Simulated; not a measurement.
Ellingham lines: oxide stability, oxygen pressures, gas ratios and reactions at interfaces: one step, computed by a small program.

dG = dH - T dS with constant dH and dS, pure solids at unit activity unless said otherwise, pressures in bar. The gas reaction is 2 H2 + O2 -> 2 H2O. Melting, changes of phase, lower oxides and carbides, which would bend or add lines, are left out.

Problem. The gas buffer. log10 p(O2) of the gas = dG_gas/(R T ln 10) - 2 log10(ratio); an oxide is in equilibrium with the ratio log10 r* = (dG_gas - dG_oxide)/(2 R T ln 10).

Inputs (values chosen for the exercise, modelled on WO2 (oxide 1) and Cr2O3 (oxide 2)): dH of the gas reaction = -492 kJ/mol O2; dS of the gas reaction = -110 J/(mol K); temperature T = 1325 K; gas ratio supplied, reducing over oxidising = 28.

Reactions per mole of O2: W + O2 -> oxide 1; 4/3 Cr + O2 -> oxide 2. Gas buffer: H2/H2O.

dG of oxide 1 = -359.55 kJ/mol O2

dG of oxide 2 = -517.85 kJ/mol O2

Constants: R = 8.314462618 J/(mol K).

Give: dG of the gas reaction; log10 p(O2) of the gas; log10 r* of oxide 1; log10 r* of oxide 2.

Solution.

dG of the gas reaction = -346.25 kJ/mol O2

log10 p(O2) of the gas = -16.54

log10 r* of oxide 1 = 0.2622

log10 r* of oxide 2 = 3.382
